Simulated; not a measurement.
p-channel MOS with a buried SiGe layer: buried and surface channels: one step of the calculation.

Gate, insulator, undoped silicon cap (tc), undoped SiGe layer (tw), n-type body with full ionisation. One permittivity for all semiconductor layers. u is the upward band bending at the top of the SiGe layer, where the buried holes p2 sit as a sheet; the surface holes p1 sit at the insulator. Each sheet is one two-dimensional band: p = D Vt ln(1 + exp(eta)), D = m m0 q/(pi hbar^2). E0 = Eg - Vt ln(Nc/Nd) is the height of the Fermi level above the valence edge in the neutral body. Cox = eps0 eox/tox.

Question. New u. Depletion below the SiGe: u - Vt = q Nd W^2/(2 eps0 eps_r) + q Nd W tw/(eps0 eps_r); N_dep = Nd W; eta2 = (u + kv x - Eq - E0)/Vt; us = u + q (N_dep + p2) tc/(eps0 eps_r); eta1 = (us - Eq - E0)/Vt; Vg = Vfb - us - q (N_dep + p1 + p2)/Cox. Newton step u(new) = u - (Vg(u) - Vg)/s, s = dVg/du by central differences over 1e-6 V.

Inputs (values chosen for the exercise); band and dielectric values close to those of silicon:
- T = 300 K (temperature)
- Eg = 1.14 eV (band gap)
- eps_r = 11.7 (relative permittivity)
- Nc = 2.83e19 cm^-3 (conduction-band density of states at T)
- eox = 3.9 (relative permittivity of the gate insulator (close to silicon dioxide))
- tox = 4.2 nm (insulator thickness)
- Nd = 6.1e17 cm^-3 (donor density of the body below the channel)
- Vfb = 0.88 V (flat-band voltage)
- x = 0.43 (germanium fraction of the buried layer)
- kv = 0.78 eV (valence-band offset per unit of x)
- tc = 5.2 nm (silicon cap thickness)
- tw = 6.8 nm (thickness of the SiGe layer)
- m1 = 0.5 m0 (density-of-states mass of holes at the surface)
- m2 = 0.23 m0 (density-of-states mass of holes in the SiGe)
- Eq = 0.05 eV (quantisation energy, taken equal in both channels)
- Vg = -0.63 V (gate voltage)

Constants: q = 1.602176634e-19 C, kB = 1.380649e-23 J/K, hbar = 1.054571817e-34 J s, m0 = 9.1093837015e-31 kg, Vt = kB T/q, eps0 = 8.8541878128e-14 F/cm where lengths are in cm. Results are converted to the units shown.

u at the start = 0.76 V

Find: W; N_dep; p2; us; p1; Vg(u); s; u after iteration 1.

Answer.

W = 33.232 nm
N_dep = 2.0272e12 cm^-2
p2 = 1.9524e12 cm^-2
us = 1.0800 V
p1 = 2.7354e12 cm^-2
Vg(u) = -1.5086 V
s = -102.16
u after iteration 1 = 0.75140 V

Range of the model: Fixed quantisation energies and sheet charges are rough: real levels rise with the field, and thin caps let the two channels merge.

Numbers from a small program (`OMP_NUM_THREADS=1 python calculate.py 2042046 2042047 out.jsonl`; about 0.03 s on one thread of a shared Intel Xeon 2.30GHz).
